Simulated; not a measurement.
Gas equilibrium in the Si-H-Cl system over solid silicon: deposition, etching and selectivity: one step, computed by a small program. Command: `OMP_NUM_THREADS=1 python calculate.py 3030666 3030667 out.jsonl sicl walk`. One thread of a shared host (Intel(R) Xeon(R) Processor @ 2.30GHz), about 0.2 s of CPU time with the checks.

Ideal gas over pure silicon; species H2, HCl, SiCl4, SiHCl3, SiH2Cl2, SiCl2; Cl2 and SiH4 are negligible. Pressures in bar.

Question. Equilibrium constants. K_i = exp[-(dH_i - T dS_i)/(R T)]. Eliminating Cl2 with HCl, a species SiH_a Cl_c has p = K_i K_HCl^(-c) p(HCl)^c p(H2)^((a - c)/2) =: Q_i p(HCl)^c p(H2)^((a - c)/2).

Inputs (values chosen for the exercise, modelled on the Si-H-Cl system): temperature T = 1200 K.

Silicon source: SiCl4.

dH of formation from Si, H2, Cl2 (kJ/mol): HCl -93.96, SiCl4 -659.2, SiHCl3 -497.9, SiH2Cl2 -326.8, SiCl2 -170.6

dS of formation (J/(mol K)): HCl 6.17, SiCl4 -125, SiHCl3 -100, SiH2Cl2 -94.2, SiCl2 37

Constants: R = 8.314462618 J/(mol K).

Give: log10 K_i; log10 Q_i.

Answer.

log10 K_i: HCl 4.412, SiCl4 22.164, SiHCl3 16.449, SiH2Cl2 9.305, SiCl2 9.359

log10 Q_i: SiCl4 4.5158, SiHCl3 3.2127, SiH2Cl2 0.4802, SiCl2 0.5342
